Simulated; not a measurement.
Liquidus of a compound AB in a simple-solution melt, liquid-phase epitaxy and vapour pressures. Changing the growth time t. Computed by a small Python program. Command: `OMP_NUM_THREADS=1 python calculate.py 3031495 3031496 out.jsonl liq35 sweep`. One thread of a shared host (Intel(R) Xeon(R) Processor @ 2.30GHz), about 0.01 s of CPU time with the checks.

x is the atom fraction of B in the melt. The melt is a simple solution: R T ln gamma_B = W (1 - x)^2, R T ln gamma_A = W x^2, W = a + b T. The solid AB is stoichiometric.

Inputs (values chosen for the exercise, modelled on GaP for the melt):
```
quantity,value,unit
melting point T_F,1740,K
entropy of fusion S_F,68.9,J/(mol K)
interaction a,11.9,kJ/mol
interaction slope b,-20.7,J/(mol K)
saturation temperature T,1077,K
step dT,6.1,K
cooling rate c,0.45,K/min
diffusivity in the melt D,7.3e-05,cm^2/s
molar volume of the melt V_L,12,cm^3/mol
lattice constant a0,5.451,angstrom
melt depth w,7.1,mm
```

Growth programme: step cooling.

Constants: R = 8.314462618 J/(mol K); N_A = 6.02214076e+23 1/mol; k_B = 8.617333262e-05 eV/K.

Method:
- Liquidus (Vieland): f(x) = R T ln[4 x (1 - x)] + 2 W (1/2 - x)^2 + S_F (T_F - T) = 0.
- Newton steps with f' = (1 - 2x)[R T/(x (1 - x)) - 2 W], from the dilute estimate x = (1/4) exp[-(S_F (T_F - T) + W/2)/(R T)]; stop below 1e-13; f under 1e-6 shown as 0.
- dx/dT = -(df/dT)/f', df/dT = R ln[4 x (1 - x)] + 2 b (1/2 - x)^2 - S_F, f' = (1 - 2x)[R T/(x (1 - x)) - 2 W]. Concentrations: C_L = x N_A/V_L in the melt, C_S = 4/a0^3 in the solid; m = dT/dC_L.
- Semi-infinite melt (Hsieh): step d = 2 dT sqrt(D t/pi)/(C_S m); ramp d = (4/3) c sqrt(D/pi) t^(3/2)/(C_S m); supercooling is their sum. A melt of depth w can give at most w (undercooling)/(C_S m).

One run for each value:
```
growth time t (min),thickness d (micrometre),largest thickness from this melt (micrometre),sqrt(D t)/w
0.1,0.103,3.099,0.0295
0.22,0.153,3.099,0.0437
0.49,0.228,3.099,0.0652
1.1,0.342,3.099,0.0978
2.4,0.505,3.099,0.1444
5.4,0.758,3.099,0.2166
12,1.129,3.099,0.3229
27,1.694,3.099,0.4844
60,2.525,3.099,0.7220
```

What does the table show, and why?

Over the rows, thickness d (micrometre) rises from 0.103 to 2.53 (exponent d ln y / d ln x about 0.50 throughout); largest thickness from this melt (micrometre) does not change; sqrt(D t)/w rises from 0.0295 to 0.722 (exponent d ln y / d ln x about 0.50 throughout). The exponent of thickness d stays at 0.50: step cooling.

Caution (rows 27.0, 60.0): the diffusion length nears the melt depth, so the semi-infinite formula overstates the thickness.

Extremes, crossings and ranges named in words are read from the listed rows.
